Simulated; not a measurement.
# Gas equilibrium in the Si-H-Cl system over solid silicon: deposition, etching and selectivity, step by step

A worked calculation. Computed by a small Python program that keeps every step. Command: `OMP_NUM_THREADS=1 python calculate.py 3016821 3016822 out.jsonl sicl walk`. One thread of a shared host (Intel(R) Xeon(R) Processor @ 2.30GHz), about 0.1 s of CPU time with the checks. Intermediate numbers are printed to about 6 digits and carried at full precision; extremes and crossings named in words are read from the listed rows.

Ideal gas over pure silicon; species H2, HCl, SiCl4, SiHCl3, SiH2Cl2, SiCl2; Cl2 and SiH4 are negligible. Pressures in bar.

Inputs (values chosen for the exercise, modelled on the Si-H-Cl system):
```
quantity                        value  unit
temperature T                    1250     K
pressure p                        0.3   bar
source per H2 in the feed y_s  0.0016     -
HCl per H2 in the feed y_h     0.0016     -
start: log10 p(HCl)/bar            -2     -
largest number of steps            60     -
```

Silicon source: SiH2Cl2.

dH of formation from Si, H2, Cl2 (kJ/mol): HCl -94, SiCl4 -663, SiHCl3 -499.6, SiH2Cl2 -326.6, SiCl2 -171.3

dS of formation (J/(mol K)): HCl 5.86, SiCl4 -130, SiHCl3 -102, SiH2Cl2 -93.4, SiCl2 35.8

Constants: R = 8.314462618 J/(mol K).

## Equilibrium constants

K_i = exp[-(dH_i - T dS_i)/(R T)]. Eliminating Cl2 with HCl, a species SiH_a Cl_c has p = K_i K_HCl^(-c) p(HCl)^c p(H2)^((a - c)/2) =: Q_i p(HCl)^c p(H2)^((a - c)/2).

log10 K_i: HCl 4.2341, SiCl4 20.9143, SiHCl3 15.5489, SiH2Cl2 8.7690, SiCl2 9.0281

log10 Q_i: SiCl4 3.97811, SiHCl3 2.84673, SiH2Cl2 0.30087, SiCl2 0.55994

## Ratios in the feed

Per H2: Cl = 2 y_s + y_h, H = 2 + 2 y_s + y_h, Si = y_s. Cl/H is conserved; Si/Cl is not.

Cl/H = 0.00239425

Si/Cl in the feed = 0.333333

## Solving for the gas

Two unknowns: for a trial p(HCl), p(H2) follows from the sum of pressures = p; the residual is r = log10[(sum c p)/(2 p(H2) + sum a p)] - log10(Cl/H), the sums running over all species with c chlorine and a hydrogen atoms, HCl included. Newton steps in log10 p(HCl) with a backward difference of 1e-6; where no p(H2) fits (a dash) the trial is lowered by 0.5 and later steps stay below it, by halving; the larger root for p(H2) is taken; stop at |r| < 1e-10.

Iteration:
```
step  log10 p(HCl)  p(H2) (bar)   residual r
1         -2.00000     0.284888  1.25395e+00
2         -2.52336     0.296803  3.86430e-01
3         -2.83978     0.298517  2.80671e-02
4         -2.86594     0.298606  7.96983e-05
5         -2.86601     0.298606  6.01030e-10
6         -2.86601     0.298606            0
```

partial pressures (bar): H2 0.298606, HCl 0.00136141, SiCl4 3.66332e-07, SiHCl3 5.93750e-06, SiH2Cl2 3.70549e-06, SiCl2 2.25334e-05

converged (1 yes, 0 no) = 1

The main silicon carrier is SiCl2, with 69 % of the gaseous silicon.

## Deposition or etching

(Si/Cl) in equilibrium = sum of silicon species/(sum c p). Yield = 1 - (Si/Cl)eq/(Si/Cl)feed: positive for deposition, negative for etching. The feed is at the boundary when y_s/(Cl per H2) equals the equilibrium ratio.

Si/Cl in equilibrium = 0.0227068

equilibrium yield = 0.931880

share of chlorine as HCl = 0.949932

Up to 93 % of the silicon fed can deposit.

## Temperature

The formulas are those given above.

Shares of the gaseous silicon, Si/Cl and yield (1 - (Si/Cl)eq/(Si/Cl)feed):
```
T (K)     SiCl4    SiHCl3   SiH2Cl2     SiCl2     Si/Cl     yield
900    0.147010  0.748634  0.102495  0.001862  0.254534  0.236399
1000   0.127609  0.727327  0.126708  0.018356  0.164565  0.506306
1100   0.081289  0.625693  0.163495  0.129523  0.069983  0.790051
1200   0.026165  0.327285  0.151681  0.494869  0.028599  0.914204
1300   0.004433  0.092211  0.076529  0.826827  0.020525  0.938425
1400   0.000685  0.022473  0.031359  0.945484  0.020142  0.939573
1500   0.000124  0.006078  0.013361  0.980437  0.021287  0.936139
1600   0.000027  0.001895  0.006207  0.991871  0.022744  0.931769
```

Si/Cl in equilibrium is least among these rows at 1400 K (0.0201), where the yield peaks at 0.940. On the cool side the chlorosilanes are stable and hold silicon; on the hot side SiCl2, favoured by entropy, takes it back (0.2 % of the gaseous silicon at 900 K, 99.2 % at 1600 K).

## Source concentration

No added HCl in this table; deposit per H2 = y_s x yield.

At T and p:
```
y_s        Cl/H     Si/Cl     yield  deposit per H2
0.001  0.000999  0.008960  0.982081        0.000982
0.003  0.002991  0.028818  0.942365        0.002827
0.01   0.009901  0.093056  0.813887        0.008139
0.03   0.029126  0.178393  0.643215        0.019296
0.06   0.056604  0.219602  0.560796        0.033648
0.1    0.090909  0.240405  0.519190        0.051919
0.2    0.166667  0.257917  0.484167        0.096833
0.35   0.259259  0.265630  0.468740        0.164059
```

The yield falls from 0.982 to 0.469 as the chlorine content rises, because the chlorides go as higher powers of p(HCl). The deposit per H2 still rises in the last row.

Checks made by the program: sum of pressures and Cl/H (relative difference below 1e-10).
